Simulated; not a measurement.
Changing the seed temperature T: sublimation growth of silicon carbide: vapour species, transport through an inert gas, growth rate and heat balance. Computed by a small Python program. Command: `OMP_NUM_THREADS=1 python calculate.py 3120716 3120717 out.jsonl pvt sweep`. One thread of a shared host (Intel(R) Xeon(R) Processor @ 2.30GHz), about 0.01 s of CPU time with the checks.

One-dimensional transport from source to seed; both surfaces are in equilibrium with SiC and carbon. Silicon is in excess in the vapour, so the carbon flux sets the growth. Molar volume of SiC 12.47 cm^3/mol; masses 28.09, 68.18 and 52.11 g/mol for Si, Si2C and SiC2.

Inputs (values chosen for the exercise, of the order of those over SiC in contact with graphite):
```
quantity                         value    unit
A(Si)                            12.83       -
B(Si)                            27530       K
A(Si2C)                          14.94       -
B(Si2C)                          34150       K
A(SiC2)                          15.16       -
B(SiC2)                          34070       K
source less seed temperature        17       K
gap L                              4.1      cm
inert gas pressure p             19000      Pa
diffusivity at 273 K and 1e5 Pa    0.1  cm^2/s
temperature exponent of D          1.8       -
sticking coefficient alpha        0.62       -
boule length                       2.3      cm
```

Constants: k_B = 1.380649e-23 J/K; u = 1.6605390666e-27 kg; N_A = 6.02214076e+23 1/mol.

Method:
- log10(p_i/Pa) = A_i - B_i/T.
- Si/C = (p_Si + 2 p_Si2C + p_SiC2)/(p_Si2C + 2 p_SiC2); the carbon carried is p_Si2C + 2 p_SiC2.
- D = D0 (T_m/273)^n (1e5/p) at the mean temperature T_m. Flux of species i: J_i = (p_source - p_seed)/(R_d + R_i), R_d = k_B T_m L/D, R_i = 2 sqrt(2 pi m_i k_B T_m)/alpha for the two surfaces. Growth rate = (J_Si2C + 2 J_SiC2) V_m/N_A.
- Excess silicon = (J_Si + 2 J_Si2C + J_SiC2)/(J_Si2C + 2 J_SiC2) - 1.

One run for each value; columns: (1) seed temperature T (K); (2) growth rate (mm/h); (3) Si/C in the vapour at the seed; (4) excess silicon per SiC grown; (5) total at the source (Pa):
```
(1)         (2)    (3)    (4)        (5)
2150  2.311e-05  2.842  1.409  1.762e+00
2219  6.863e-05  2.447  1.101  4.597e+00
2288  1.907e-04  2.147  0.867  1.142e+01
2356  4.918e-04  1.919  0.689  2.682e+01
2425  1.217e-03  1.737  0.547  6.120e+01
2562  6.358e-03  1.481  0.345  2.819e+02
2631  1.368e-02  1.388  0.272  5.785e+02
2700  2.828e-02  1.312  0.213  1.151e+03
```

Give the missing row, seed temperature T (K) = 2494.

Computed row; columns: (1) seed temperature T (K); (2) growth rate (mm/h); (3) Si/C in the vapour at the seed; (4) excess silicon per SiC grown; (5) total at the source (Pa):
```
(1)         (2)    (3)    (4)        (5)
2494  2.864e-03  1.594  0.434  1.344e+02
```

Interpolating between the two neighbouring rows (linearly) misses most in growth rate (mm/h), by 33 %. Over the rows, growth rate (mm/h) rises from 2.31e-5 to 0.0283 (exponent d ln y / d ln x 34 between the first rows and 28 between the last); Si/C in the vapour at the seed falls from 2.84 to 1.31 (exponent d ln y / d ln x -4.7 between the first rows and -2.2 between the last); excess silicon per SiC grown falls from 1.41 to 0.213 (exponent d ln y / d ln x -7.8 between the first rows and -9.5 between the last). A line of ln(rate) against 1/(k_B T) (k_B = 8.617333e-5 eV/K) gives an apparent activation energy of 6.47 eV, against ln(10) k_B B = 6.76 eV for SiC2. Si/C falls on heating because the carbon species have the larger B.
